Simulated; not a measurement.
Inside a calculation. Model: liquidus of a compound AB in a simple-solution melt, liquid-phase epitaxy and vapour pressures. Computed by a small Python program that keeps every step. Command: `OMP_NUM_THREADS=1 python calculate.py 3012884 3012885 out.jsonl liq35 walk`. One thread of a shared host (Intel(R) Xeon(R) Processor @ 2.30GHz), about 0.04 s of CPU time with the checks. Intermediate numbers are printed to about 5 digits and carried at full precision; extremes and crossings named in words are read from the listed rows.

x is the atom fraction of B in the melt. The melt is a simple solution: R T ln gamma_B = W (1 - x)^2, R T ln gamma_A = W x^2, W = a + b T. The solid AB is stoichiometric.

Inputs (values chosen for the exercise, modelled on GaP for the melt):

| quantity | value | unit |
|---|---|---|
| melting point T_F | 1740 | K |
| entropy of fusion S_F | 69.9 | J/(mol K) |
| interaction a | 12.2 | kJ/mol |
| interaction slope b | -20.5 | J/(mol K) |
| saturation temperature T | 1218 | K |
| step dT | 3 | K |
| cooling rate c | 1.7 | K/min |
| growth time t | 0.99 | min |
| diffusivity in the melt D | 6.4e-05 | cm^2/s |
| molar volume of the melt V_L | 12 | cm^3/mol |
| lattice constant a0 | 5.451 | angstrom |
| melt depth w | 8 | mm |
| heat of evaporation of A | 266 | kJ/mol |
| entropy of evaporation of A | 111 | J/(mol K) |
| heat of evaporation of B as (1/2) B2 | 79.3 | kJ/mol |
| entropy of evaporation of B as (1/2) B2 | 59.4 | J/(mol K) |

Growth programme: supercooling (step, then ramp).

Constants: R = 8.314462618 J/(mol K); N_A = 6.02214076e+23 1/mol; k_B = 8.617333262e-05 eV/K.

## Solubility on the A-rich side

Liquidus (Vieland): f(x) = R T ln[4 x (1 - x)] + 2 W (1/2 - x)^2 + S_F (T_F - T) = 0. Newton steps with f' = (1 - 2x)[R T/(x (1 - x)) - 2 W], from the dilute estimate x = (1/4) exp[-(S_F (T_F - T) + W/2)/(R T)]; stop below 1e-13; f under 1e-6 shown as 0.

W = -12.769 kJ/mol

Newton steps:

| step | x | f (J/mol) | f' (J/mol) |
|---|---|---|---|
| 1 | 0.012793 | 1.9214e+02 | 8.0624e+05 |
| 2 | 0.012555 | -1.7810e+00 | 8.2128e+05 |
| 3 | 0.012557 | -1.5120e-04 | 8.2114e+05 |
| 4 | 0.012557 | 0 | 8.2114e+05 |

solubility x = 0.012557

The dilute estimate is 1.019 of the root. An ideal melt (W = 0) would dissolve x = 0.0069; the B-rich branch lies at 1 - x.

## Slope of the liquidus

dx/dT = -(df/dT)/f', df/dT = R ln[4 x (1 - x)] + 2 b (1/2 - x)^2 - S_F, f' = (1 - 2x)[R T/(x (1 - x)) - 2 W]. Concentrations: C_L = x N_A/V_L in the melt, C_S = 4/a0^3 in the solid; m = dT/dC_L.

dx/dT = 1.2740e-04 1/K

C_L = 6.3015e+20 1/cm^3

C_S = 2.4696e+22 1/cm^3

slope m = 1.5640e-19 K cm^3

apparent heat of solution k_B T^2 d ln x/dT = 1.2971 eV

## Layer thickness

Semi-infinite melt (Hsieh): step d = 2 dT sqrt(D t/pi)/(C_S m); ramp d = (4/3) c sqrt(D/pi) t^(3/2)/(C_S m); supercooling is their sum. A melt of depth w can give at most w (undercooling)/(C_S m).

thickness d = 0.74245 micrometre

largest thickness from this melt = 9.6992 micrometre

sqrt(D t)/w = 0.077071

The layer uses 8 % of what the melt could give.

## Three programmes

The formulas are those given above.

Thickness (micrometre):

| t (min) | step | ramp | supercooling | sqrt(D t) (mm) |
|---|---|---|---|---|
| 0.2 | 0.2429 | 1.8350e-02 | 0.261 | 0.2771 |
| 0.5 | 0.3840 | 7.2536e-02 | 0.457 | 0.4382 |
| 1.0 | 0.5431 | 2.0516e-01 | 0.748 | 0.6197 |
| 2.0 | 0.7680 | 5.8029e-01 | 1.348 | 0.8764 |
| 5.0 | 1.2144 | 2.2938e+00 | 3.508 | 1.3856 |
| 10.0 | 1.7174 | 6.4878e+00 | 8.205 | 1.9596 |
| 20.0 | 2.4287 | 1.8350e+01 | 20.779 | 2.7713 |

Step cooling goes as t^(1/2), ramp cooling as t^(3/2); they are equal at t = 3 dT/(2 c) = 2.65 min. The local exponent of their sum runs from 0.61 to 1.34. Rows with sqrt(D t) above about half the depth of 8 mm are overestimates. In the late ramp rows the undercooling is so large that the liquidus slope is not constant.

## Vapour pressures and congruent evaporation

Over the A-rich liquidus: p_A = gamma_A (1 - x) exp(S_A/R - H_A/(R T)), p_B2 = [gamma_B x exp(S_B/R - H_B/(R T))]^2, in bar. Free evaporation is congruent while the A flux over this liquidus is at least the B flux; with A and B2 taken as equal in mass for the estimate, T_c solves p_A = 2 p_B2.

log10 p_A = -5.6150

log10 p_B2 = -5.4663

congruent temperature T_c = 1124.9 K

T is above T_c: in vacuum B leaves faster and droplets of A form unless a B flux is supplied.

## The liquidus

The formulas are those given above.

Solubility; ideal: W = 0; dilute: (1/4) exp[-(S_F (T_F - T) + W/2)/(R T)]:

| T (K) | x | ideal | dilute | W (kJ/mol) |
|---|---|---|---|---|
| 870 | 8.2404e-05 | 5.5826e-05 | 8.2408e-05 | -5.6350 |
| 1009 | 9.3749e-04 | 5.6626e-04 | 9.3839e-04 | -8.4845 |
| 1148 | 5.8817e-03 | 3.2852e-03 | 5.9289e-03 | -11.3340 |
| 1288 | 2.4431e-02 | 1.3257e-02 | 2.5390e-02 | -14.2040 |
| 1427 | 7.2138e-02 | 4.1247e-02 | 8.1135e-02 | -17.0535 |
| 1566 | 1.6570e-01 | 1.1043e-01 | 2.1095e-01 | -19.9030 |
| 1670 | 2.8465e-01 | 2.2751e-01 | 3.8860e-01 | -22.0350 |
| 1723 | 3.9356e-01 | 3.5893e-01 | 5.1569e-01 | -23.1215 |

x over the ideal value is 1.48 in the first row and 1.10 in the last, and lies between 1.10 and 1.84: W > 0 lowers the solubility and W < 0 raises it, by about exp(-W/(2 R T)) when dilute. The dilute form is within 5 % in 4 of the eight rows. Near T_F the liquidus closes as a parabola about x = 1/2.

Checks made by the program: x against bracketed root finding (relative difference below 1e-10).
